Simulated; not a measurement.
From one set of inputs to another, one input at a time: current of a Schottky diode by thermionic-emission-diffusion theory, and its read-back from I-V-T and C-V data. Computed by a small Python program. Command: `OMP_NUM_THREADS=1 python calculate.py 3030181 3030182 out.jsonl schottky ladder`. One thread of a shared host (Intel(R) Xeon(R) Processor @ 2.30GHz), about 0.01 s of CPU time with the checks.

Full ionisation, no tunnelling, no recombination current. V is the voltage across the junction itself, forward positive.

The inputs printed are set A. Set A is modelled on n-type Ga2O3; the values taken over come from a set modelled on n-type amorphous oxide. Inputs not listed in the table keep their values of set A, so the rows need not describe a real material.

Inputs (values chosen for the exercise, modelled on n-type Ga2O3): Richardson constant A* = 34.1 A/(cm^2 K^2); effective density of states at 300 K, N_c = 3.7e+18 1/cm^3; permittivity eps = 10.2; mobility mu = 150 cm^2/(V s); barrier without image force phi_0 = 1.31 eV; doping N = 1.9e+16 1/cm^3; series resistance R_s = 0.46 milliohm cm^2; junction voltage V = 0.34 V; temperature T = 423 K.

Barrier: uniform.

Constants: k_B = 8.617333262e-05 eV/K; e = 1.602176634e-19 C; eps_0 = 8.8541878128e-12 F/m.

Method:
- N_c(T) = N_c (T/300 K)^(3/2); V_bi = phi_0 - (k_B T/e) ln(N_c(T)/N); surface field F = sqrt(2 e N (V_bi - V - k_B T/e)/(eps eps_0)); image lowering d_phi = sqrt(e F/(4 pi eps eps_0)); effective barrier phi = phi_0 - d_phi.
- Collection velocity v_R = A* T^2/(e N_c(T)); diffusion velocity v_D = mu F; J = e N_c(T) v_R/(1 + v_R/v_D) exp(-phi/k_B T) [exp(e V/k_B T) - 1].
- Terminal voltage V + J R_s.
- Ideality n = (e/k_B T)/(d ln J/dV) by a central difference of +/- 1 mV; J_0 = J exp(-e V/(n k_B T)); apparent barrier phi_IV = k_B T ln(A* T^2/J_0); a C-V plot gives phi_CV = phi_0, the mean without lowering.

Each row keeps all changes above it:
```
input moved                                from       to  current density J (A/cm^2)  ideality factor n  apparent barrier phi_IV (eV)
set A                                         -        -                  2.5224e-05             1.0205                        1.2886
doping N (1/cm^3)                       1.9e+16  3.3e+15                  1.1768e-05             1.0245                        1.3151
mobility mu (cm^2/(V s))                    150      9.2                  1.1625e-06             1.0352                        1.3961
junction voltage V (V)                     0.34     0.27                  1.8124e-07             1.0313                        1.3972
temperature T (K)                           423      200                  1.9563e-21             1.0149                        1.3313
permittivity eps                           10.2       10                  2.0117e-21             1.0150                        1.3308
Richardson constant A* (A/(cm^2 K^2))      34.1     38.6                  2.0275e-21             1.0151                        1.3328
barrier without image force phi_0 (eV)     1.31    0.761                  6.8847e-08             1.0360                        0.7904
```

Where does the difference come from?

Current density J goes from 2.52e-5 to 6.88e-8, a factor 0.00273 in all. The largest single move comes from temperature T (a factor 1.08e-14), and barrier without image force phi_0 works against it (a factor 3.40e13). Ideality factor n goes from 1.02 to 1.04, a factor 1.015 in all. The largest single move comes from barrier without image force phi_0 (a factor 1.021), and temperature T works against it (a factor 0.9842). Apparent barrier phi_IV goes from 1.29 to 0.790, a factor 0.613 in all. The largest single move comes from barrier without image force phi_0 (a factor 0.593), and mobility mu works against it (a factor 1.06). The single moves hold for this order of the switches; the total does not depend on the order.

Caution (rows temperature T, permittivity eps, Richardson constant A*): leakage and recombination would swamp a current this small.

Extremes, crossings and ranges named in words are read from the listed rows.
